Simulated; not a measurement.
p-channel MOS with a buried SiGe layer: buried and surface channels: two steps of the calculation.

Gate, insulator, undoped silicon cap (tc), undoped SiGe layer (tw), n-type body with full ionisation. One permittivity for all semiconductor layers. u is the upward band bending at the top of the SiGe layer, where the buried holes p2 sit as a sheet; the surface holes p1 sit at the insulator. Each sheet is one two-dimensional band: p = D Vt ln(1 + exp(eta)), D = m m0 q/(pi hbar^2). E0 = Eg - Vt ln(Nc/Nd) is the height of the Fermi level above the valence edge in the neutral body. Cox = eps0 eox/tox.

Inputs (values chosen for the exercise); band and dielectric values close to those of silicon:
```
symbol    value        unit                                                                 meaning
T           300           K                                                             temperature
Eg         1.11          eV                                                                band gap
eps_r      11.5                                                               relative permittivity
Nc      2.84e19       cm^-3                                  conduction-band density of states at T
eox        24.3              relative permittivity of the gate insulator (close to zirconium oxide)
tox         4.5          nm                                                     insulator thickness
Nd       3.2e17       cm^-3                             donor density of the body below the channel
Vfb        0.57           V                                                       flat-band voltage
x           0.4                                              germanium fraction of the buried layer
kv         0.72          eV                                       valence-band offset per unit of x
tc          5.8          nm                                                   silicon cap thickness
tw          3.9          nm                                             thickness of the SiGe layer
m1         0.52          m0                          density-of-states mass of holes at the surface
m2         0.35          m0                             density-of-states mass of holes in the SiGe
u1           50  cm^2/(V s)                                            hole mobility at the surface
u2          160  cm^2/(V s)                                               hole mobility in the SiGe
Eq         0.02          eV                       quantisation energy, taken equal in both channels
Vg        -0.73           V                                                            gate voltage
```

Constants: q = 1.602176634e-19 C, kB = 1.380649e-23 J/K, hbar = 1.054571817e-34 J s, m0 = 9.1093837015e-31 kg, Vt = kB T/q, eps0 = 8.8541878128e-14 F/cm where lengths are in cm. Results are converted to the units shown.

Task 1. New u. Depletion below the SiGe: u - Vt = q Nd W^2/(2 eps0 eps_r) + q Nd W tw/(eps0 eps_r); N_dep = Nd W; eta2 = (u + kv x - Eq - E0)/Vt; us = u + q (N_dep + p2) tc/(eps0 eps_r); eta1 = (us - Eq - E0)/Vt; Vg = Vfb - us - q (N_dep + p1 + p2)/Cox. Newton step u(new) = u - (Vg(u) - Vg)/s, s = dVg/du by central differences over 1e-6 V.

u at the start = 0.77 V

Wanted: W; N_dep; p2; us; p1; Vg(u); s; u after iteration 1.

Result 1.

W = 50.61 nm
N_dep = 1.619e12 cm^-2
p2 = 7.062e12 cm^-2
us = 1.562 V
p1 = 1.191e14 cm^-2
Vg(u) = -5.274 V
s = -106.8
u after iteration 1 = 0.7274 V

Task 2. Hole sheets and mean mobility. Share p2/(p1 + p2); mean mobility (u1 p1 + u2 p2)/(p1 + p2); field in the cap q (N_dep + p2)/(eps0 eps_r).

converged u = 0.71380327 V

Wanted: p2; p1; share in the SiGe; mean mobility; field in the cap; drop across the cap.

Result 2.

p2 = 1.831e12 cm^-2
p1 = 4.896e12 cm^-2
share in the SiGe = 27.22 %
mean mobility = 79.94 cm^2/(V s)
field in the cap = 0.5324 MV/cm
drop across the cap = 0.3088 V

The drop across the cap is 1.07 of the offset kv x = 0.288 eV, so the surface is the deeper well for holes.

Range of the model: Fixed quantisation energies and sheet charges are rough: real levels rise with the field, and thin caps let the two channels merge.

Numbers from a small program (`OMP_NUM_THREADS=1 python calculate.py 2042103 2042104 out.jsonl`; about 0.01 s on one thread of a shared Intel Xeon 2.30GHz).
